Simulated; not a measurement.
Scattering rates of a carrier in a spherical band by Fermi's golden rule: one step, computed by a small program. Command: `OMP_NUM_THREADS=1 python calculate.py 3027282 3027283 out.jsonl scatter walk`. One thread of a shared host (Intel(R) Xeon(R) Processor @ 2.30GHz), about 0.01 s of CPU time with the checks.

For isotropic or elastic processes the rate listed is the momentum relaxation rate; for polar optical scattering the out-scattering rate W and the momentum rate W (1 - (k'/k) <cos>) differ. Transfer to upper valleys is left out, so total rates above their minima (about 0.3 eV in GaAs) are too low.

Question. Polar optical phonons. Kane band: hbar^2 k^2/(2 m) = E (1 + alpha E), speed v = hbar k/(m (1 + 2 alpha E)), states per spin, volume and energy g(E) = m k (1 + 2 alpha E)/(2 pi^2 hbar^2); overlap factors are set to 1. Masses are multiplied by m_0 and all formulas are in SI units. Phonon occupation N_q = 1/(exp(hbar w/(k_B T)) - 1). Polar optical, unscreened: W = e^2 w (1/eps_inf - 1/eps_s) m (1 + 2 alpha E') ln|(k + k')/(k - k')| / (4 pi eps_0 hbar^2 k), times N_q for absorption (E' = E + hbar w) and N_q + 1 for emission (E' = E - hbar w > 0), with alpha = 0 for a parabolic band; mean cosine of the angle <cos> = (k^2 + k'^2)/(2 k k') - 1/ln|(k + k')/(k - k')|. Momentum rate of a polar process: W (1 - (k'/k) <cos>).

Inputs (values chosen for the exercise, modelled on ZnSe):
```
quantity                             value  unit
effective mass m                     0.155   m_0
non-parabolicity alpha                0.28  1/eV
static permittivity eps_s              8.7     -
high-frequency permittivity eps_inf    5.9     -
optical phonon energy hbar w          31.9   meV
temperature T                          400     K
carrier energy E                        22   meV
```

Crystal: polar. Band: Kane. Impurity formula: Brooks-Herring. Further scattering: alloy.

Constants: k_B = 8.617333262e-05 eV/K; m_0 = 9.1093837015e-31 kg; e = 1.602176634e-19 C; hbar = 1.054571817e-34 J s; hbar = 6.582119569e-16 eV s; eps_0 = 8.8541878128e-12 F/m.

Give: Polar optical processes at E.

Answer.

Polar optical processes at E:
```
process                W (1/s)    <cos>  momentum rate (1/s)
optical absorption  2.6235e+13  0.43881           8.1357e+12
optical emission             0  0.00000                    0
```

E lies below hbar w, so emission is forbidden. The 1/q^2 coupling favours forward scattering: for absorption <cos> = 0.44 and the momentum rate is 0.31 times W.
